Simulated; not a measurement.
Worked calculation: photoconductance decay in a wafer: bulk and surface recombination modes, and iron detection by pair splitting. Computed by a small Python program that keeps every step. Command: `OMP_NUM_THREADS=1 python calculate.py 3112321 3112322 out.jsonl pcd walk`. One thread of a shared host (Intel(R) Xeon(R) Processor @ 2.30GHz), about 0.01 s of CPU time with the checks. Intermediate numbers are printed to about 7 digits and carried at full precision; extremes and crossings named in words are read from the listed rows.

Both faces of the wafer have the same S; injection is low and all coefficients are constant. x runs from -W/2 to W/2.

Inputs (values chosen for the exercise, modelled on p-type silicon):

| quantity | value | unit |
|---|---|---|
| thickness W | 150 | micrometre |
| diffusivity D | 31.5 | cm^2/s |
| bulk lifetime tau_b without iron | 98 | microsecond |
| surface recombination velocity S | 33 | cm/s |
| absorption coefficient alpha | 2700 | 1/cm |
| iron density [Fe] | 1e+12 | 1/cm^3 |
| electron cross section of Fe_i | 7.3e-15 | cm^2 |
| effective electron cross section of FeB | 3.1e-16 | cm^2 |
| thermal velocity v_th | 1.1e+07 | cm/s |
| boron density N_A | 2.6e+16 | 1/cm^3 |
| storage temperature T | 293 | K |

Constants: k_B = 8.617333262e-05 eV/K.

## Newton steps for the first mode

h = S W/(2 D). Solve f(b) = b sin b - h cos b = 0 from b = (pi/2) sqrt(h/(h + pi^2/4)), with f'(b) = (1 + h) sin b + b cos b; four steps.

h = 0.007857143

Steps:

| step | b | residual f(b) |
|---|---|---|
| 0 | 0.08849973 | -4.411316e-06 |
| 1 | 0.08852462 | 6.170906e-10 |
| 2 | 0.08852462 | 0 |
| 3 | 0.08852462 | 0 |
| 4 | 0.08852462 | 0 |

## Decay rates of the even modes

Even modes cos(a x) obey b tan b = S W/(2 D) with b = a W/2, odd modes sin(a x) obey -b cot b = S W/(2 D); each decays at the rate 1/tau_b + D a^2.

The first four even modes: b, surface rate and decay time:

| n | b_n | surface rate D a^2 (1/s) | decay time (microsecond) |
|---|---|---|---|
| 0 | 0.088525 | 4.388500e+03 | 6.852797e+01 |
| 1 | 3.144092 | 5.535775e+06 | 1.803108e-01 |
| 2 | 6.284436 | 2.211671e+07 | 4.519382e-02 |
| 3 | 9.425612 | 4.975161e+07 | 2.009573e-02 |

## Effective lifetime

tau_eff is the decay time of the first mode. The surface time is 1/(D a^2) of that mode; shortcuts for it are W/(2 S), W^2/(pi^2 D) and their sum, whose error is sum/surface time - 1.

tau_eff = 68.52797 microsecond

surface time = 227.8683 microsecond

W/(2 S) = 227.2727 microsecond

W^2/(pi^2 D) = 0.7237227 microsecond

error of the sum = 0.05624892 %

tau_eff/tau_b = 0.6992650

The surfaces are slow against diffusion, so W/(2 S) is the larger part. tau_eff is only 0.70 of tau_b, so it understates the bulk lifetime.

## Weights of the modes

Light from one face makes n(x, 0) proportional to exp(-alpha (x + W/2)). Only even modes carry the thickness average: weight c_n = [sin b/b] int n cos(a x) dx / (int cos^2(a x) dx x mean n), with int exp(-alpha (x + W/2)) cos(a x) dx = [alpha cos b (1 - E) + a sin b (1 + E)]/(alpha^2 + a^2), E = exp(-alpha W), and int cos^2 = W/2 + sin(2 b)/(2 a).

weights c_0 to c_5: 0.9977530  0.0015516  0.0003630  0.0001454  0.0000719  0.0000398

## The decay curve

Mean density = sum_n c_n exp(-t/tau_n) over 60 modes; the local decay time is -1/(d ln n/dt).

Decay:

| t / (W^2/(pi^2 D)) | t (microsecond) | mean density/start | local decay time (microsecond) |
|---|---|---|---|
| 0.02 | 0.014474 | 0.9993355 | 28.77280 |
| 0.05 | 0.036186 | 0.9986860 | 37.41212 |
| 0.10 | 0.072372 | 0.9978157 | 45.08398 |
| 0.20 | 0.144745 | 0.9963579 | 53.23305 |
| 0.50 | 0.361861 | 0.9927069 | 63.46262 |
| 1.00 | 0.723723 | 0.9872992 | 67.79834 |
| 2.00 | 1.447445 | 0.9769000 | 68.51451 |

The local decay time goes from 28.8 to 68.5 microsecond against tau_eff = 68.5. Early on higher modes speed the decay, so a fit must start late.

## Iron from pair splitting

Low-injection rates add: 1/tau = 1/tau_eff + v_th sigma [Fe], with sigma of FeB before and of Fe_i after the pairs are split; [Fe] = C (1/tau_after - 1/tau_before), C = 1/(v_th (sigma_i - sigma_FeB)); a 1 % change needs about [Fe] = 0.01 C/tau_eff. The value for FeB is an effective one that includes re-emission from its level.

lifetime with pairs = 55.54759 microsecond

lifetime after splitting = 10.53823 microsecond

factor C = 1.300559e+13 microsecond/cm^3

drop of the lifetime = 81.02846 %

[Fe] for a 1 % change at this tau_eff = 1.897852e+09 1/cm^3

The other recombination paths cancel in the difference of rates, but they set how large the change is: 81 % is easy to see.

## Pairs form again

Association time tau_a = 5.7e5 (T/N_A) exp(0.66 eV/(k_B T)) s with T in K and N_A in 1/cm^3 (an empirical form); the unpaired share is exp(-t/tau_a).

tau_a = 24.10012 min

time until 5 % have paired = 74.17048 s

time until 99 % have paired = 1.849753 h

Checks made by the program: Newton steps against bracketing (relative difference below 1e-10); sum of 400 weights (relative difference 3e-10).
